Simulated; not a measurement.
Gas equilibrium in the Si-H-Cl system over solid silicon: deposition, etching and selectivity. Changing the HCl per H2 in the feed y_h. Computed by a small Python program. Command: `OMP_NUM_THREADS=1 python calculate.py 3028270 3028271 out.jsonl sicl sweep`. One thread of a shared host (Intel(R) Xeon(R) Processor @ 2.30GHz), about 0.4 s of CPU time with the checks.

Ideal gas over pure silicon; species H2, HCl, SiCl4, SiHCl3, SiH2Cl2, SiCl2; Cl2 and SiH4 are negligible. Pressures in bar.

Inputs (values chosen for the exercise, modelled on the Si-H-Cl system):
```
quantity                        value  unit
temperature T                    1340     K
pressure p                       0.03   bar
source per H2 in the feed y_s  0.0019     -
start: log10 p(HCl)/bar          -1.5     -
largest number of steps            60     -
```

Silicon source: SiHCl3.

dH of formation from Si, H2, Cl2 (kJ/mol): HCl -94.29, SiCl4 -658.6, SiHCl3 -496, SiH2Cl2 -323.6, SiCl2 -171

dS of formation (J/(mol K)): HCl 5.86, SiCl4 -125, SiHCl3 -102, SiH2Cl2 -89.8, SiCl2 36.6

Constants: R = 8.314462618 J/(mol K).

Method:
- Per H2: Cl = 3 y_s + y_h, H = 2 + 1 y_s + y_h, Si = y_s. Cl/H is conserved; Si/Cl is not.
- K_i = exp[-(dH_i - T dS_i)/(R T)]. Eliminating Cl2 with HCl, a species SiH_a Cl_c has p = K_i K_HCl^(-c) p(HCl)^c p(H2)^((a - c)/2) =: Q_i p(HCl)^c p(H2)^((a - c)/2).
- Two unknowns: for a trial p(HCl), p(H2) follows from the sum of pressures = p; the residual is r = log10[(sum c p)/(2 p(H2) + sum a p)] - log10(Cl/H), the sums running over all species with c chlorine and a hydrogen atoms, HCl included.
- Newton steps in log10 p(HCl) with a backward difference of 1e-6; where no p(H2) fits (a dash) the trial is lowered by 0.5 and later steps stay below it, by halving; the larger root for p(H2) is taken; stop at |r| < 1e-10.
- (Si/Cl) in equilibrium = sum of silicon species/(sum c p). Yield = 1 - (Si/Cl)eq/(Si/Cl)feed: positive for deposition, negative for etching. The feed is at the boundary when y_s/(Cl per H2) equals the equilibrium ratio.

One run for each value:
```
HCl per H2 in the feed y_h  equilibrium yield  Si/Cl in equilibrium  Si/Cl in the feed  share of chlorine as HCl
0.00038                                0.9262               0.02307            0.31250                   0.95374
0.00074                                0.9176               0.02431            0.29503                   0.95124
0.00280                                0.8604               0.03121            0.22353                   0.93733
0.00540                                0.7698               0.03941            0.17117                   0.92076
0.01000                                0.5644               0.05271            0.12102                   0.89373
0.02000                               -0.0468               0.07739            0.07393                   0.84306
0.03900                               -1.6629               0.11319            0.04251                   0.76771
0.07600                               -5.8471               0.15924            0.02326                   0.66569
```

Give the missing row, HCl per H2 in the feed y_h = 0.00140.

Computed row:
```
HCl per H2 in the feed y_h  equilibrium yield  Si/Cl in equilibrium  Si/Cl in the feed  share of chlorine as HCl
0.00140                                0.9007               0.02656            0.26761                   0.94670
```

Interpolating between the two neighbouring rows (the first column on a logarithmic scale, the others too where they are positive) misses most in Si/Cl in the feed, by 3.5 %. Over the rows, equilibrium yield falls from 0.926 to -5.85; Si/Cl in equilibrium rises from 0.0231 to 0.159 (exponent d ln y / d ln x 0.079 between the first rows and 0.51 between the last); Si/Cl in the feed falls from 0.312 to 0.0233 (exponent d ln y / d ln x -0.086 between the first rows and -0.90 between the last). Added HCl lowers Si/Cl of the feed, which meets that of the equilibrium between y_h = 0.010 and 0.020, the boundary between growth and etching.
